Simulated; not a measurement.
Competing polymorphs of an oxide film: bulk, surface, grain-boundary, dopant and field terms. Changing the grain radius R. Computed by a small Python program. Command: `OMP_NUM_THREADS=1 python calculate.py 3003522 3003523 out.jsonl polymorph sweep`. One thread of a shared host (Intel(R) Xeon(R) Processor @ 2.30GHz), about 0.01 s of CPU time with the checks.

Phases: monoclinic m (reference), polar orthorhombic o, tetragonal t. Free energies per formula unit (f.u.); 1 J/m^2 x angstrom^3/nm = 6.241509 meV.

Inputs (values chosen for the exercise, of the order of those of hafnia and zirconia): energy of the polar phase o over m = 79.2 meV/f.u.; energy of the tetragonal phase t over m = 156 meV/f.u.; entropy of o over m = 0.0069 meV/(f.u. K); entropy of t over m = 0.073 meV/(f.u. K); surface energy of m = 3.45 J/m^2; surface energy of o = 2.75 J/m^2; surface energy of t = 2.62 J/m^2; volume per formula unit Omega = 33.1 angstrom^3; film thickness h = 18 nm; temperature T = 700 K; dopant content x = 1.8 %; shift of o per % of dopant = -4.6 meV/f.u.; shift of t per % of dopant = -9.1 meV/f.u.; width sigma of ln R = 0.4; interlayer thickness (SiO2) = 1 nm.

Geometry: free particles.

permittivities of m, o, t: [21, 29, 33]

Method:
- Bulk term b = H - T S + (shift) x, zero for m. The undoped bulk turns from m to t at T = H_t/S_t.
- Area per volume: A = 3/R for a sphere; G = b + gamma Omega A.
- With G = b + gamma Omega A (b the bulk free energy per formula unit, A the area per volume), two phases i, j cross at A_ij = (b_j - b_i)/(Omega (gamma_i - gamma_j)); o has a window only if A_mo < A_ot.
- Grain radii are log-normal by volume with median R and width sigma; the share with A above A* is that with radius below R*, R* = 3/A* (all if A* <= 0), share = (1/2) erfc[-ln(R*/R)/(sqrt 2 sigma)]. Effective permittivity of a layer of thickness h built of such grains, taken in parallel: sum of share x eps; EOT = interlayer + 3.9 h/eps.

One run for each value:
```
grain radius R (nm)  G(o) - G(m) (meV/f.u.)  G(t) - G(o) (meV/f.u.)  share of o  effective permittivity
2.5                                 -107.45                  -9.799  1.7453e-01                  32.207
3.7                                  -51.17                   0.654  4.5360e-01                  30.275
5.5                                  -12.79                   7.781  5.2743e-01                  26.941
8.2                                   13.18                  12.604  2.6952e-01                  23.391
12.0                                  29.94                  15.716  6.4484e-02                  21.531
18.0                                  41.99                  17.954  5.8108e-03                  21.047
27.0                                  50.02                  19.446  2.0335e-04                  21.002
40.0                                  55.24                  20.416  3.1203e-06                  21.000
60.0                                  58.86                  21.087  1.5859e-08                  21.000
```

What does the table show?

Over the rows, G(o) - G(m) (meV/f.u.) rises from -107 to 58.9; G(t) - G(o) (meV/f.u.) rises from -9.80 to 21.1; share of o goes from 0.175 through a maximum among these rows, 0.527 at 5.50, to 1.59e-8.

Caution (all rows): this is an equilibrium ranking; real films often keep the phase that nucleates first on cooling from t.

Extremes, crossings and ranges named in words are read from the listed rows.
